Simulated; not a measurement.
Hydrogen passivation and dissociation of interface defects with a spread of activation energies: one step, computed by a small program.

Active defects P react as P + H2 -> HP + H and HP -> P + H; released atomic hydrogen is removed. All defects start active. Activation energies are normally distributed, independently for the two reactions.

Problem. A five-point average. a = k_f0 [H2] exp(-E_f/k_B T), b = k_d0 exp(-E_d/k_B T); the active share of one kind of site is b/(a + b) + (a/(a + b)) exp(-(a + b) t). Gauss-Hermite nodes for a unit normal variable, z = 0, +/-1.355626, +/-2.856970 with weights 0.533333, 0.222076, 0.011257; E_f + s_f z is varied at the mean E_d.

Inputs (values chosen for the exercise, close to those used for dangling bonds at Si/SiO2):
```
quantity,value,unit
mean passivation energy E_f,1.5,eV
spread s_f,0.044,eV
prefactor k_f0,1.2e-08,cm^3/s
mean dissociation energy E_d,2.92,eV
prefactor k_d0,9.3e+12,1/s
dissolved hydrogen [H2],4.5e+17,cm^-3
anneal temperature T,840,K
anneal time t,140,s
```

Ambient: hydrogen.

Constants: k_B = 8.617333262e-05 eV/K.

Give: Nodes; active share, five points.

Solution.

Nodes:
```
z,weight,energy (eV),rate (1/s),active share
-2.856970,0.011257,1.374,30.69,9.168e-07
-1.355626,0.222076,1.440,12.32,2.283e-06
0.000000,0.533333,1.500,5.40,5.205e-06
1.355626,0.222076,1.560,2.37,1.187e-05
2.856970,0.011257,1.626,0.95,2.956e-05
```

active share, five points = 6.262e-06

Timing: the run behind this took 0.01 s of wall time on one thread of Intel Xeon at 2.3 GHz. The host was shared with other jobs.
